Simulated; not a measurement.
Comparisons within one model: six-band k.p model of the valence band of a wurtzite crystal. A value that a table varies takes the place of the one given here.

At k = 0: E1 = D1c + D2c + Te + Le (pure HH); E2, E3 = Le + u +/- sqrt(u^2 + 2 D3c^2), u = (D1c - D2c + Te)/2, D1c = Dcr, D2c = D3c = Dso/3. The weight of LH in state 2 is fL = (E2 - Le)^2/((E2 - Le)^2 + 2 D3c^2). Relative strengths of transitions to the conduction band: for E perpendicular to c (TE) 1/2, fL/2, (1 - fL)/2; for E along c (TM) 0, 1 - fL, fL, with one momentum element for both directions.

Strain of a c-plane layer: exx = eyy = e_par, ezz = -2 (C13/C33) e_par; Le = D1 ezz + D2 (exx + eyy), Te = D3 ezz + D4 (exx + eyy).

Conduction edge: Ec = (top of the unstrained valence band) + Eg + (a1 + D1) ezz + (a2 + D2)(exx + eyy).
Constants: kB = 8.617333262e-05 eV/K.

Values chosen for the exercise (near those of AlN; the results hold for these values, not for the real material): Dcr = -0.1415 eV (crystal-field splitting); Dso = 0.0187 eV (spin-orbit splitting); Eg = 6.206 eV (direct gap at Gamma from the top of the unstrained valence band); a1 = -3.33 eV (gap potential along c); a2 = -11.6 eV (gap potential in the plane); D1 = -17.8 eV; D2 = 7.69 eV; D3 = 8.83 eV; D4 = -3.8 eV; C13 = 113 GPa; C33 = 372 GPa; T = 100 K (temperature); e_par = 0.007 (exx = eyy of a c-plane layer).

## Strain and the order of the valence edges

Edges from the unstrained top. Degree of polarisation (TE - TM)/(TE + TM), each state weighted by exp(E/kT) alone (equal densities of states).

Results:
```
e_par (%)  E1 (meV)  E2 (meV)  E3 (meV)     fL  lowest transition (eV)  polarisation
-1.20        -294.5    -301.3    -320.6  0.703                  6.4403         0.594
-0.90        -254.9    -233.9    -269.7  0.065                  6.3948        -0.835
-0.60        -215.2    -156.6    -228.7  0.015                  6.3325        -0.983
-0.30        -175.5     -78.4    -188.7  0.006                  6.2693        -0.994
0.00         -135.8       0.0    -148.8  0.004                  6.2060        -0.996
0.30          -96.1      78.5    -109.0  0.002                  6.1426        -0.998
0.60          -56.4     157.0     -69.2  0.002                  6.0791        -0.998
0.90          -16.7     235.5     -29.5  0.001                  6.0156        -0.999
1.20           23.0     314.1      10.2  0.001                  5.9521        -0.999
```

E1 = E2 requires Dcr + Te = 0, which here falls at e_par = -1.09 %, inside the sweep: state 1 is on top for smaller e_par and state 2 beyond. The polarisation goes from +0.59 to -1.00 and changes sign between -1.20 and -0.90 %; the lowest transition moves by -203 meV per 1 % on average.

## Crystal field against spin-orbit coupling

No strain; Dcr is varied.

Results:
```
Dcr (meV)  Dcr/Dso  E1 (meV)  E2 (meV)  E3 (meV)  E1 - E2 (meV)  E1 - E3 (meV)     fL
-49.9        -2.67     -43.7       1.4     -57.5          -45.0           13.8  0.023
-24.9        -1.33     -18.7       2.3     -33.5          -21.0           14.8  0.065
-12.5        -0.67      -6.3       3.5     -22.2           -9.8           16.0  0.136
-6.2         -0.33       0.0       4.6     -17.0           -4.5           17.0  0.212
0.0           0.00       6.2       6.2     -12.5            0.0           18.7  0.333
6.2           0.33      12.4       8.8      -8.8            3.6           21.3  0.499
12.5          0.67      18.7      12.5      -6.2            6.2           25.0  0.667
24.9          1.33      31.1      22.2      -3.5            9.0           34.6  0.863
49.9          2.67      56.1      45.4      -1.7           10.8           57.8  0.964
```

At Dcr = 0 the cubic pattern returns: E1 = E2, E3 lies Dso = 18.7 meV lower and fL = 0.333 (1/3). For large positive Dcr, E1 - E2 tends to 2 Dso/3 = 12.5 meV (last row 10.8) and state 2 turns LH-like; for negative Dcr state 2 rises to the top and turns CH-like (98 % in the first row). In every row the two splittings add up to Dcr + Dso and multiply to (2/3) Dcr Dso.

## What each parameter does

Splittings at k = 0 under the strain, fL and the lowest transition. Each row changes one parameter from the base and keeps the others.

Results:
```
case            E1 - E2 (meV)  E1 - E3 (meV)      fL  lowest transition (eV)
base                  -226.34          12.79  0.0014                  6.0580
D2 = 9.228 eV         -226.34          12.79  0.0014                  6.0580
e_par = 0.0056        -208.22          12.82  0.0016                  6.0876
D3 = 7.064 eV         -218.84          12.80  0.0015                  6.0579
D1 = -21.36 eV        -226.34          12.79  0.0014                  6.0580
a1 = -2.664 eV        -226.34          12.79  0.0014                  6.0551
D4 = -4.56 eV         -236.97          12.78  0.0012                  6.0580
C13 = 90.4 GPa        -218.84          12.80  0.0015                  6.0551
a2 = -13.92 eV        -226.34          12.79  0.0014                  6.0255
```

The largest shifts from the base row, up to three for each result and ties (the steps differ in size, so this ranks the rows, not the parameters). E1 - E2 (meV): e_par +18.12, D4 -10.63, D3 +7.50, C13 +7.50; unchanged at the printed digits by D2, D1, a1 and a2. E1 - E3 (meV): e_par +0.03, D4 -0.01, D3 +0.01, C13 +0.01; unchanged at the printed digits by D2, D1, a1 and a2. fL: e_par +0.0002, D4 -0.0001, D3 +0.0001, C13 +0.0001; unchanged at the printed digits by D2, D1, a1 and a2. lowest transition (eV): a2 -0.0325, e_par +0.0296, C13 -0.0028, a1 -0.0028; unchanged at the printed digits by D2, D1 and D4. D1 and D2 shift all valence edges and the conduction edge alike, so they drop out of splittings and transitions.

A small program; command `OMP_NUM_THREADS=1 python calculate.py 1080452 1080453 out.jsonl`; about 0.01 s on one thread of a shared Intel(R) Xeon(R) Processor @ 2.30GHz.
